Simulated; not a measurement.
Worked calculation: thermodynamics of metal silicides: hull, first phase, silicon consumed, nucleation and stability against SiO2. Computed by a small Python program that keeps every step. Command: `OMP_NUM_THREADS=1 python calculate.py 3011589 3011590 out.jsonl silphase walk`. One thread of a shared host (Intel(R) Xeon(R) Processor @ 2.30GHz), about 0.01 s of CPU time with the checks. Intermediate numbers are printed to about 6 digits and carried at full precision; extremes and crossings named in words are read from the listed rows.

Entropies of formation of the solids are neglected, so heats stand for free energies. Si fractions: M2Si 0.3333, MSi 0.5000, MSi2 0.6667.

Inputs (values chosen for the exercise, of the order of those of nickel silicides for heats and volumes only):
```
quantity                                      value          unit
heat of formation of M2Si                     -45.1  kJ/mol atoms
heat of formation of MSi                      -41.3  kJ/mol atoms
heat of formation of MSi2                     -28.3  kJ/mol atoms
molar volume of M                              6.59      cm^3/mol
molar volume of Si                            12.06      cm^3/mol
Si fraction x_e at the lowest liquidus         0.15             -
metal thickness t                                33            nm
silicon available t_Si                           14            nm
change of interface energy gamma               0.17         J/m^2
temperature T                                   900             K
dG of SiO2 at 900 K per mole of O2             -750        kJ/mol
dG of the oxide of M at 900 K per mole of O2   -324        kJ/mol
```

Phases: M2Si, MSi, MSi2.

volumes of the three phases per mole of M (cm^3/mol): 9.94  14.5  23.2

resistivities of the three phases (microohm cm): 58  20  36

Constants: e = 1.602176634e-19 C; k_B = 8.617333262e-05 eV/K.

## Which phases are stable

A phase is stable if it lies below every straight line between a phase on its left and one on its right (M and Si at zero). Distance = its heat less the lowest such line, negative for a stable phase.

distance to the lowest tie line (kJ/mol atoms): M2Si -17.5667, MSi -4.6000, MSi2 -0.7667

All three are stable.

## First phase

Effective heat of formation: at the interface the mixture has the Si fraction x_e; the limiting element scales the heat, H_eff = H x_e/x if x_e < x, H (1 - x_e)/(1 - x) otherwise. The rule names the most negative as the first phase; its restriction to congruently melting phases is left out here.

H_eff (kJ/mol atoms): M2Si -20.2950, MSi -12.3900, MSi2 -6.3675

most negative H_eff = -20.295 kJ/mol atoms

The rule picks M2Si, ahead of MSi by 7.9 kJ/mol. The rule is empirical and ignores nucleation barriers.

## Thickness, silicon consumed, volume change, sheet resistance

Per phase M_a Si_b, for ample silicon (not limited to t_Si): silicide thickness = t V/V_M; silicon consumed = t (b/a) V_Si/V_M; net volume change = V/(V_M + (b/a) V_Si) - 1; the top surface lies (silicide thickness - silicon consumed) above the old interface; sheet resistance = resistivity/thickness.

Films:
```
phase  thickness (nm)  Si consumed (nm)  volume change (%)  top above old interface (nm)  sheet resistance (ohm)
M2Si           49.775            30.196           -21.2361                       19.5797                 11.6523
MSi            72.610            60.392           -22.2520                       12.2185                  2.7544
MSi2          116.176           120.783           -24.4546                       -4.6070                  3.0987
```

silicon consumed by MSi = 60.3915 nm

sheet resistance of MSi = 2.75444 ohm

For a given sheet resistance the silicon consumed goes as resistivity x (b/a)/V: M2Si 2.92, MSi 1.38, MSi2 3.10. It is least for MSi, which matters on shallow junctions and thin silicon. All three reactions shrink the total volume.

## End state on a thin silicon layer

Overall Si fraction x0 = (t_Si/V_Si)/(t_Si/V_Si + t/V_M). In equilibrium the two stable phases that bracket x0 share the atoms by the lever rule.

overall Si fraction x0 = 0.188194

End state: M + M2Si

share of atoms in the Si-richer phase = 0.564581

## Nucleation of MSi2 from MSi and Si

Where free silicon remains, MSi + Si -> MSi2 gains dH = 3 H(MSi2) - 2 H(MSi) per mole of M; per volume dG = |dH|/V(MSi2); r* = 2 gamma/dG, W* = 16 pi gamma^3/(3 dG^2). For comparison the same with MSi forming from the elements, 2 |H(MSi)|/V(MSi).

dH of the reaction = -2.3 kJ/mol M

driving force = 0.0991379 kJ/cm^3

critical radius = 3.42957 nm

barrier W* = 52.2764 eV

W*/(k_B T) = 674.047

barrier for MSi from the elements = 0.0158329 eV

The barrier is 3300 times that of MSi from the elements, since little energy is left to gain: homogeneous nucleation is out of reach, and only sites that cut the interface energy (grain boundaries, triple junctions) can start it.

## Metal on SiO2

Per mole of O2: M + SiO2 -> oxide of M + (1/b) M_a Si_b has dG = G(oxide of M) - G(SiO2) + ((a + b)/b) H for each silicide; without silicide the last term is absent.

dG without silicide = 426 kJ/mol O2

dG with silicide (kJ/mol O2): M2Si 290.70, MSi 343.40, MSi2 383.55

lowest dG = 290.7 kJ/mol O2

The metal is stable on SiO2 (a tie line joins them), which helps in self-aligned silicide steps; adhesion to the oxide is then often poor.

## First phase against the interface composition

The formulas are those given above.

H_eff (kJ/mol atoms):
```
x_e       M2Si      MSi     MSi2  first phase
0.10  -13.5300   -8.260   -4.245         M2Si
0.20  -27.0600  -16.520   -8.490         M2Si
0.30  -40.5900  -24.780  -12.735         M2Si
0.36  -43.2960  -29.736  -15.282         M2Si
0.42  -39.2370  -34.692  -17.829         M2Si
0.48  -35.1780  -39.648  -20.376          MSi
0.54  -31.1190  -37.996  -22.923          MSi
0.60  -27.0600  -33.040  -25.470          MSi
0.66  -23.0010  -28.084  -28.017          MSi
0.75  -16.9125  -20.650  -21.225         MSi2
```

Each phase is a triangle with its apex at its own composition. In order of x_e the first phase is M2Si, then MSi, then MSi2. On either side of all three the ranking is that of H/x (Si-poor) or H/(1 - x) (Si-rich).

Checks made by the program: conservation of silicon atoms (relative difference below 1e-10).
